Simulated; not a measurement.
# Inputs raised by 5 %, one at a time

Model: interdiffusion of a quantum well during annealing: blurred potential and shift of the confined levels. Computed by a small Python program. Command: `OMP_NUM_THREADS=1 python calculate.py 3004931 3004932 out.jsonl qwi sens`. One thread of a shared host (Intel(R) Xeon(R) Processor @ 2.30GHz), about 0.08 s of CPU time with the checks.

A square well of width w is blurred by Fick diffusion with a constant coefficient; band offsets are linear in composition, masses are uniform, and strain and excitons are ignored.

Inputs (values chosen for the exercise, modelled on GaAs in AlGaAs): well width w = 9.8 nm; electron mass m_e = 0.0641 m_0; hole mass m_h = 0.381 m_0; conduction offset V_c = 0.2 eV; valence offset V_v = 0.11 eV; prefactor D0 = 210 cm^2/s; activation energy E = 3.72 eV; anneal temperature T = 810 C; anneal time t = 120 s.

Constants: k_B = 8.617333262e-05 eV/K; hbar^2/(2 m_0) = 3.80998212 eV angstrom^2.

Method:
- D = D0 exp(-E/(k_B T)); L = sqrt(D t); share of well material at the centre erf(w/(4L)); 1 nm = 1e-7 cm.
- Temperatures in kelvin are T(C) + 273.15.
- Square well, ground state: take the lowest root of k tan(k w/2) = kappa, k^2 = E/c, kappa^2 = (V - E)/c, c = hbar^2/(2m) with hbar^2/(2 m_0) in eV angstrom^2.
- With L = sqrt(D t) and the share at the centre erf(w/(4L)). After the anneal: V(z) = V {1 - (1/2)[erf((w/2 - z)/(2L)) + erf((w/2 + z)/(2L))]}, energies counted from the original well bottom. Finite differences on 3000 points over |z| < w/2 + 6L + 25 nm; shifts are taken against the same grid with cell-averaged square steps.
- Rise of the bottom = V (1 - share at the centre). Overlap = |<electron|hole>|^2.

Runs; columns: (1) input moved; (2) from; (3) to; (4) blue shift of the transition (meV); (5) shift of the electron level (meV); (6) shift of the hole level (meV); (7) electron level before the anneal (meV):
```
(1)                            (2)       (3)      (4)     (5)     (6)     (7)
base run                         -         -  101.383  62.992  38.391  32.915
well width w (nm)              9.8     10.29   97.026  60.650  36.376  30.659
electron mass m_e (m_0)     0.0641  0.067305  101.856  63.464  38.391  31.771
hole mass m_h (m_0)          0.381   0.40005  101.445  62.992  38.453  32.915
conduction offset V_c (eV)     0.2      0.21  105.029  66.637  38.391  33.360
valence offset V_v (eV)       0.11    0.1155  103.367  62.992  40.375  32.915
prefactor D0 (cm^2/s)          210     220.5  104.041  64.595  39.446  32.915
```

Exponents ln(y'/y) / ln(x'/x); columns: (1) input; (2) blue shift of the transition; (3) shift of the electron level; (4) shift of the hole level; (5) electron level before the anneal:
```
(1)                       (2)     (3)     (4)     (5)
well width w           -0.900  -0.777  -1.105  -1.455
electron mass m_e       0.095   0.153   0.000  -0.725
hole mass m_h           0.013   0.000   0.033   0.000
conduction offset V_c   0.724   1.153   0.000   0.275
valence offset V_v      0.397   0.000   1.033   0.000
prefactor D0            0.530   0.515   0.556   0.000
```

Which inputs matter most for each result?

Among the inputs moved here: blue shift of the transition answers most in size to well width w (exponent -0.900), next to conduction offset V_c (+0.724). Shift of the electron level answers most in size to conduction offset V_c (exponent +1.153), next to well width w (-0.777); its exponent is below 0.0005 for hole mass m_h, valence offset V_v. Shift of the hole level answers most in size to well width w (exponent -1.105), next to valence offset V_v (+1.033); its exponent is below 0.0005 for electron mass m_e, conduction offset V_c. Its exponent 0.000 in electron mass m_e: the two bands are independent here. Electron level before the anneal answers most in size to well width w (exponent -1.455), next to electron mass m_e (-0.725); its exponent is below 0.0005 for hole mass m_h, valence offset V_v, prefactor D0.

Caution (all rows): the well mass is used in the barriers too; a heavier barrier mass would lower these levels.
